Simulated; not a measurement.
Changing the gradient in the melt G_L: crystal pulling from the melt: segregation, interface stability, heat balance and point-defect regime. Computed by a small Python program. Command: `OMP_NUM_THREADS=1 python calculate.py 3015219 3015220 out.jsonl pull sweep`. One thread of a shared host (Intel(R) Xeon(R) Processor @ 2.30GHz), about 0.02 s of CPU time with the checks.

A dilute solute; steady pulling with a flat interface unless it is found unstable.

Inputs (values chosen for the exercise, modelled on antimony in silicon):
```
quantity                         value          unit
equilibrium coefficient k0       0.024             -
initial melt concentration C0  1.6e+17        1/cm^3
diffusivity in the melt D       0.0002        cm^2/s
kinematic viscosity nu           0.003        cm^2/s
crystal rotation                    20           rpm
pull rate V                        1.7        mm/min
solid conductivity k_S            21.8       W/(m K)
melt conductivity k_L               62       W/(m K)
latent heat per volume L          4190        J/cm^3
melting point T_m                 1685             K
interface energy gamma            0.44         J/m^2
frozen fraction g                 0.56             -
critical ratio xi_c               0.12  mm^2/(min K)
evaporation number beta           0.22             -
```

Loss from the melt surface: evaporation.

Constants: k_B = 1.380649e-23 J/K.

Method:
- delta = 1.61 D^(1/3) nu^(1/6) omega^(-1/2), omega = 2 pi rpm/60; k_eff = k0/[k0 + (1 - k0) exp(-V delta/D)] (Burton, Prim and Slichter); the melt at the interface is enriched by k_eff/k0.
- Axial profile: C_s = k_eff C0 (1 - g)^(k_eff - 1 + beta), where beta, the evaporation velocity times the free melt area over the volume growth rate, is taken constant; bulk melt C_L = C_s/k_eff. Usable fraction: the g at which C_s has changed by 30 % from its first value (0.99 at most).
- k_S G_S = k_L G_L + L V; the largest rate for this G_S, with G_L = 0, is k_S G_S/L. Voronkov: the crystal grows vacancy-rich if V/G_S > xi_c and interstitial-rich if below; at fixed G_L the neutral rate solves V = xi_c G_S(V).
- Liquidus slope per concentration (van 't Hoff): |m| = k_B T_m^2 (1 - k0)/L. Solute gradient at the interface: G_C = (V/D) C_s (1 - k0)/k0. Constitutional supercooling sets in when |m| G_C > G_L. Critical C_s from the equality.
- Mullins-Sekerka for a thick solute layer: a ripple of wave number w grows if S(w) = -Gam w^2 - G* + |m| G_C (w* - V/D)/(w* - (1 - k0) V/D) > 0, Gam = gamma T_m/L, G* = (k_S G_S + k_L G_L)/(k_S + k_L), w* = V/(2D) + sqrt((V/(2D))^2 + w^2).
- The critical C_s is that at which the maximum of S over w is zero.

One run for each value; columns: (1) gradient in the melt G_L (K/cm); (2) V/G_S (mm^2/(min K)); (3) critical C_s (1/cm^3); (4) critical C_s, Mullins-Sekerka (1/cm^3); (5) neutral pull rate (mm/min); (6) wavelength at onset (micrometre):
```
(1)       (2)         (3)         (4)     (5)     (6)
2.0   0.28265  3.8019e+17  3.2885e+18  0.1109  1062.4
3.1   0.26867  5.8930e+17  3.5999e+18  0.1719  1032.8
4.7   0.25065  8.9346e+17  4.0528e+18  0.2606   995.3
7.2   0.22687  1.3687e+18  4.7601e+18  0.3992   946.4
11.0  0.19827  2.0911e+18  5.8349e+18  0.6098   887.7
17.0  0.16536  3.2316e+18  7.5312e+18  0.9425   819.1
26.0  0.13240  4.9425e+18  1.0074e+19  1.4414   747.0
40.0  0.10106  7.6039e+18  1.4029e+19  2.2176   672.3
```

Over the rows, V/G_S (mm^2/(min K)) falls from 0.283 to 0.101 (exponent d ln y / d ln x -0.12 between the first rows and -0.63 between the last); critical C_s (1/cm^3) rises from 3.80e17 to 7.60e18 (exponent d ln y / d ln x about 1.0 throughout); critical C_s, Mullins-Sekerka (1/cm^3) rises from 3.29e18 to 1.40e19 (exponent d ln y / d ln x 0.21 between the first rows and 0.77 between the last). The exponent of critical C_s stays at 1: the criterion compares with G_L.

Caution (all rows): the onset wavelength exceeds the stirred boundary layer, so flow cuts off the solute field assumed in this theory.

Extremes, crossings and ranges named in words are read from the listed rows.
